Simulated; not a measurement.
X-ray photoelectron analysis of a thin oxide on a semiconductor: attenuation lengths, thickness, angle series and band offsets: one step, computed by a small program. Command: `OMP_NUM_THREADS=1 python calculate.py 3113755 3113756 out.jsonl xps walk`. One thread of a shared host (Intel(R) Xeon(R) Processor @ 2.30GHz), about 0.01 s of CPU time with the checks.

The same element is seen in the oxide and in the substrate, at nearly the same kinetic energy; films are flat and uniform, and the work function is ignored.

Question. Band offsets by core levels. Valence band offset = (E_core - E_v)(substrate) - (E_core - E_v)(oxide) + (core level separation at the interface, oxide less substrate). The separation is made here from the given offset; a uniform field F that raises the binding energy towards the surface shifts the oxide peak by e F <z>, <z> = d/(1 - exp(-x)) - d/x, x = d/(L_o cos theta), being the mean distance from the interface. Conduction band offset = oxide gap - substrate gap - valence band offset.

Inputs (values chosen for the exercise, modelled on SiO2 on 4H-SiC): oxide gap = 8.81 eV; substrate gap = 3.26 eV; oxide thickness d = 5.4 nm; valence band offset used to make the data = 2.88 eV; core level less valence band top, substrate = 98.83 eV; core level less valence band top, thick oxide = 98.4 eV; field in the oxide = 1 MV/cm.

d/(L_o cos theta) = 1.856950

Give: separation without field; <z>; separation with field; apparent valence band offset; true conduction band offset; apparent conduction band offset.

Answer.

separation without field = 2.45 eV

<z> = 3.4912 nm

separation with field = 2.7991 eV

apparent valence band offset = 3.2291 eV

true conduction band offset = 2.67 eV

apparent conduction band offset = 2.3209 eV

The field biases both offsets by 0.35 eV, in opposite directions.
